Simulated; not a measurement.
Changing the distance d of the charges from the interface: low-temperature mobility of a two-dimensional electron gas with static screening. Computed by a small Python program. Command: `OMP_NUM_THREADS=1 python calculate.py 3017798 3017799 out.jsonl twodeg sweep`. One thread of a shared host (Intel(R) Xeon(R) Processor @ 2.30GHz), about 0.06 s of CPU time with the checks.

One subband is filled, the gas is degenerate and scatters at the Fermi circle; one permittivity serves on both sides of the interface. All formulas are in SI units, masses times m_0. Piezoelectric and polar phonons are left out, and n_s is taken as set by a gate, independent of N_i.

Inputs (values chosen for the exercise, modelled on a ZnO heterojunction): in-plane mass m = 0.307 m_0; mass across the layer m_z = 0.293 m_0; permittivity eps = 8.18; valley degeneracy g_v = 1; sheet density n_s = 9e+12 1/cm^2; depletion charge N_d = 7.1e+10 1/cm^2; roughness height Delta = 0.2 nm; correlation length Lambda = 12 nm; remote charge density N_i = 9.4e+10 1/cm^2; density rho = 5610 kg/m^3; sound velocity v_l = 6670 m/s; deformation potential D_A = 8.3 eV; temperature T = 40 K.

Wave function: Fang-Howard. Roughness spectrum: Gaussian.

Constants: m_0 = 9.1093837015e-31 kg; e = 1.602176634e-19 C; eps_0 = 8.8541878128e-12 F/m; hbar = 1.054571817e-34 J s; k_B = 1.380649e-23 J/K.

Method:
- k_F = sqrt(2 pi n_s/g_v); E_F = hbar^2 k_F^2/(2 m); q_TF = g_v m e^2/(2 pi eps eps_0 hbar^2); Fang-Howard parameter b = [12 m_z e^2 (N_d + 11 n_s/32)/(eps eps_0 hbar^2)]^(1/3), mean depth 3/b; effective field F = e (N_d + n_s/2)/(eps eps_0).
- Form factors with u = q/b: screening G(q) = [1 + 9u/8 + 3u^2/8]/(1 + u)^3, remote charge P(q) = exp(-q d)/(1 + u)^3. Dielectric function eps(q) = 1 + q_TF G(q)/q, with q = 2 k_F sin(theta/2).
- Roughness: <|U|^2> = (e F)^2 S(q), S = pi Delta^2 Lambda^2 exp(-q^2 Lambda^2/4).
- 1/tau_t = (m/(pi hbar^3)) int_0^pi (1 - cos theta) <|U|^2>/eps(q)^2 dtheta; the quantum rate 1/tau_q drops the factor (1 - cos theta); 200 Gauss-Legendre points in s with theta = pi s^2, s from 0 to 1; mu = e tau_t/m.
- Remote charges: <|U|^2> = N_i [e^2 P(q)/(2 eps eps_0 q)]^2.
- Unscreened deformation potential in equipartition: 1/tau = m D_A^2 k_B T I/(rho v_l^2 hbar^3), I = int |psi|^4 dz = 3 b/16 for the Fang-Howard function (used for both wave-function options); mu = e tau/m. Bloch-Grueneisen temperature T_BG = 2 hbar v_l k_F/k_B.
- At the Fermi circle the rates add, so 1/mu is the sum; sheet resistance 1/(n_s e mu); mean free path hbar k_F mu/e; the quantum time adds the rates 1/tau_q, with the isotropic acoustic rate e/(m mu).

One run for each value; columns: (1) distance d of the charges from the interface (nm); (2) remote-charge mobility (cm^2/(V s)); (3) tau_t/tau_q, charges; (4) mobility mu (cm^2/(V s)); (5) tau_q, charges (ps):
```
(1)            (2)         (3)    (4)     (5)
0.50    1.4344e+05  9.0826e+00  17925    2.76
0.97    2.7211e+05  1.3992e+01  19051    3.39
1.90    7.1867e+05  2.7005e+01  19917    4.65
3.60    2.3999e+06  6.0509e+01  20312    6.92
7.10    1.1278e+07  1.6935e+02  20448   11.62
14.00   6.5329e+07  5.4505e+02  20479   20.92
27.00   4.0486e+08  1.8372e+03  20484   38.46
52.00   2.6772e+09  6.4706e+03  20485   72.22
100.00  1.8287e+10  2.3292e+04  20485  137.04
```

Over the rows, remote-charge mobility (cm^2/(V s)) rises from 143000 to 1.83e10 (exponent d ln y / d ln x 0.97 between the first rows and 2.9 between the last); tau_t/tau_q, charges rises from 9.08 to 23300 (exponent d ln y / d ln x 0.65 between the first rows and 2.0 between the last); mobility mu (cm^2/(V s)) rises from 17900 to 20500. At the high end the exponent of remote-charge mobility is 2.94, close to 3: the d^3 law of a wide spacer. tau_q grows only by a factor 49.7 while the remote-charge mobility grows by 127000: a spacer removes large-angle events first.

Caution (all rows): T is below the Bloch-Grueneisen temperature T_BG, so equipartition fails: the acoustic mobility is only a lower bound and the acoustic share of 1/mu is overstated.
